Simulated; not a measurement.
# From one set of inputs to another, one input at a time

Model: interstitial-substitutional diffusion of a fast metal impurity in a wafer (kick-out and dissociative mechanisms). Computed by a small Python program. Command: `OMP_NUM_THREADS=1 python calculate.py 3015884 3015885 out.jsonl kickout ladder`. One thread of a shared host (Intel(R) Xeon(R) Processor @ 2.30GHz), about 2 s of CPU time with the checks.

The metal moves as an interstitial A_i and dissolves on lattice sites either by kicking out a self-interstitial (A_i = A_s + I) or by filling a vacancy (A_i + V = A_s). With A_i at its solubility, local equilibrium and c = C_s/C_s*, self-interstitials and vacancies obey C_I/C_I* = 1/c and C_V/C_V* = c.

The inputs printed are set A. Inputs not listed in the table keep their values of set A, so the rows need not describe a real material.

Inputs (values chosen for the exercise, loosely like those of a heavy transition metal in silicon):
```
quantity                            value      unit
prefactor of D_i C_i*             5.3e+22  1/(cm s)
energy of D_i C_i*                   3.15        eV
prefactor of D_I C_I*             1.3e+26  1/(cm s)
energy of D_I C_I*                   4.98        eV
prefactor of D_V C_V*               6e+22  1/(cm s)
energy of D_V C_V*                   4.17        eV
prefactor of the solubility C_s*  3.6e+24    1/cm^3
energy of C_s*                        2.1        eV
temperature T                        1100         C
wafer thickness d                     300        um
time t                               2800         s
```

Constants: k_B = 8.617333262e-05 eV/K.

Method:
- Each transport product and the solubility is prefactor x exp(-energy/(k_B T)). D_A = D_i C_i*/C_s*, D_K = D_I C_I*/C_s*, D_F = D_V C_V*/C_s*.
- Temperatures in kelvin are T(C) + 273.15.
- In defect-free silicon dc/dt = d/dx [(D_K/c^2 + D_F) dc/dx], c = 1 at both faces.
- D_K = D_I C_I*/C_s* and D_F = D_V C_V*/C_s*. The two terms are equal at c* = sqrt(D_K/D_F). Take c = 1, 0.5, 0.2, 0.1, 0.03 and 0.01.
- Pure kick-out: the centre rises as c_m = (2/d) sqrt(pi D_K t) while c_m is small. Pure dissociative or sink-rich cases give erfc profiles with depth 2 sqrt(D_F t) or 2 sqrt(D_A t). The short time that the interstitial metal needs to fill the wafer is neglected.
- Numerical solution on half the wafer: 70 cells graded towards the face (edges at (d/2)(j/70)^2.5), flux = -gradient of the potential u = -D_K/c + D_F c, start c = 1e-4, stiff integration with tolerance 1e-6; results hold three digits (further zeros are padding). Metal per area = 2 C_s* x integral of c over the half wafer.

Each row keeps all changes above it:
```
input moved                                                                 from             to  centre value c, numerical  metal dissolved per area (1/cm^2)      c*
set A                                                                          -              -                    0.19300                           6.65e+14  1.5186
prefactor of D_I C_I* (1/(cm s)) and energy of D_I C_I* (eV)       1.3e+26, 4.98  1.2e+26, 4.95                    0.21000                           7.06e+14  1.6562
prefactor of D_V C_V* (1/(cm s)) and energy of D_V C_V* (eV)         6e+22, 4.17  5.8e+22, 4.15                    0.21000                           7.10e+14  1.5480
prefactor of the solubility C_s* (1/cm^3) and energy of C_s* (eV)   3.6e+24, 2.1  7.4e+22, 1.74                    0.31600                           4.17e+14  1.5480
wafer thickness d (um)                                                       300            525                    0.18300                           4.81e+14  1.5480
time t (s)                                                                  2800             61                    0.02730                           9.74e+13  1.5480
temperature T (C)                                                           1100            950                    0.00518                           3.70e+12  1.0227
```

Centre value c, numerical goes from 0.193 to 0.00518, a factor 0.0268 in all. The largest single move comes from time t (a factor 0.149), and prefactor of the solubility C_s* with energy of C_s* works against it (a factor 1.50). Metal dissolved per area goes from 6.65e14 to 3.70e12, a factor 0.00556 in all. The largest single move comes from temperature T (a factor 0.0380). c* goes from 1.52 to 1.02, a factor 0.673 in all. The largest single move comes from temperature T (a factor 0.661), and prefactor of D_I C_I* with energy of D_I C_I* works against it (a factor 1.09). The single moves hold for this order of the switches; the total does not depend on the order.

Extremes, crossings and ranges named in words are read from the listed rows.
